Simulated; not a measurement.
Inside a calculation. Model: interface traps by the conductance method, a continuum of levels.

Numbers from a small program (`OMP_NUM_THREADS=1 python calculate.py 2030151 2030152 out.jsonl`; about 0.01 s on one thread of a shared Intel Xeon 2.30GHz). Printed values are rounded.

MOS capacitor on an n-type substrate; psi is the band bending, negative in depletion; only majority carriers are counted. The traps exchange electrons with the conduction band; their admittance lies in parallel with Cd, and that pair in series with Cox and Rs. w = 2 pi f.

Parameters, values chosen for the exercise; band and dielectric values close to those of silicon: temperature T = 200 K; relative permittivity eps_r = 11.9; donor density Nd = 2.6e15 cm^-3; equivalent oxide thickness EOT = 11 nm; band bending psi ps = -0.143 V; capture cross-section for electrons sn = 8.7e-17 cm^2; thermal velocity vth = 1.8e7 cm/s; interface trap density Dit = 2.4e12 cm^-2 eV^-1; series resistance times area Rs = 0 ohm cm^2; signal frequency f = 730 Hz.

Constants: q = 1.602176634e-19 C, kB = 1.380649e-23 J/K, Vt = kB T/q, eps0 = 8.8541878128e-14 F/cm where lengths are in cm. Results are converted to the units shown.

## Capacitances and time constant

Cox = 3.9 eps0/EOT, LD = sqrt(eps0 eps_r Vt/(q Nd)), u = psi/Vt, Cd = (eps0 eps_r/(sqrt(2) LD)) |exp(u) - 1|/sqrt(exp(u) - u - 1); ns = Nd exp(u); tau = 1/(sn vth ns), Cit = q Dit (Dit per eV).

Cox = 313.921 nF/cm^2
Cd = 41.7617 nF/cm^2
ns = 6.47936e11 cm^-3
tau = 9.85545e-4 s
Cit = 384.522 nF/cm^2

## Parallel conductance and capacitance

With x = w tau: Gp/w = Cit ln(1 + x^2)/(2 x), Cp = Cd + Cit arctan(x)/x.

x = 4.52042
Gp/w = 130.359 nF/cm^2
Cp = 156.860 nF/cm^2

The peak of Gp/w lies at x = 1.98 with the height 0.402 Cit; this frequency gives 0.339 Cit.

## What the bridge reads

Z = Rs + 1/(i w Cox) + 1/(Gp + i w Cp); the bridge reads 1/Z = Gm + i w Cm.

Cm = 119.502 nF/cm^2
Gm/w = 53.8346 nF/cm^2

## Extraction from the readings

Ignoring Rs: Gp/w = w Cox^2 Gm/[Gm^2 + w^2 (Cox - Cm)^2].

extracted Gp/w = 130.359 nF/cm^2

With Rs = 0 this returns Gp/w exactly.
